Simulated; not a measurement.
# Changing the temperature T

Model: formation energy of a charged point defect from supercell energies. Computed by a small Python program. Command: `OMP_NUM_THREADS=1 python calculate.py 3002993 3002994 out.jsonl formation sweep`. One thread of a shared host (Intel(R) Xeon(R) Processor @ 2.30GHz), about 0.01 s of CPU time with the checks.

The host is a compound AB. Making the defect adds n_A = 1, n_B = -1 atoms to the cell. All total energies are inputs. E_F is counted from the valence-band maximum (VBM); x = 0 is A-rich and x = 1 B-rich growth.

Inputs (values chosen for the exercise, with gap and screening modelled on AlN): E_VBM of the host cell = 1.266 eV; potential alignment dV = 0.068 eV; dielectric constant eps = 8.61; cell length L = 13.4 angstrom; mu_A of the pure element = -5.806 eV; mu_B of the pure element = -2.564 eV; formation enthalpy dH of AB = -1.52 eV; growth condition x = 0.71; Fermi level E_F = 3.31 eV; site density N_s = 2.9e+22 cm^-3.

Defect: A on a B site. Supercell lattice: sc.

charge states q: [2, 1, 0]

E(defect, q) - E(host), in the order of q (eV): [-8.627, -4.304, 1.837]

Constants: e^2/(4 pi eps_0) = 14.39964548 eV angstrom; k_B = 8.617333262e-05 eV/K.

Method:
- dmu_A = x dH and dmu_B = (1 - x) dH, so that dmu_A + dmu_B = dH; mu = mu(element) + dmu.
- The reservoir term is sum n_i mu_i.
- Image-charge correction of a point charge in a neutralising background: E_corr = q^2 alpha e^2/(4 pi eps_0) / (2 eps L), alpha = 2.837297 for a sc array with L the cube root of the volume.
- E_f(q, E_F) = [E(defect, q) - E(host)] - sum n_i mu_i + q (E_VBM + dV + E_F) + E_corr(q).
- E_f(q, E_F) = E_f(q, 0) + q E_F.
- c_q = N_s exp(-E_f(q, E_F)/k_B T), with all degeneracy factors one and no vibrational entropy.

One run for each value:
```
temperature T (K)  total concentration (cm^-3)  mean charge (e)
500                                  1.374e-22            1.000
643                                  9.897e-13            1.000
786                                  1.846e-06            1.000
929                                  4.040e-02            1.000
1070                                 5.625e+01            1.000
1210                                 1.402e+04            1.000
1360                                 1.469e+06            1.001
1500                                 4.877e+07            1.001
```

Over the rows, total concentration (cm^-3) rises from 1.37e-22 to 4.88e7 (exponent d ln y / d ln x 90 between the first rows and 36 between the last); mean charge (e) rises from 1.0000 to 1.0013. A line through ln c against 1/(k_B T) has slope -4.398 eV, minus the formation energy averaged over the charge states present.

Caution (all rows): E_f at E_F = 0 is negative for at least one charge state, so in equilibrium E_F cannot reach the valence-band maximum.

Extremes, crossings and ranges named in words are read from the listed rows.
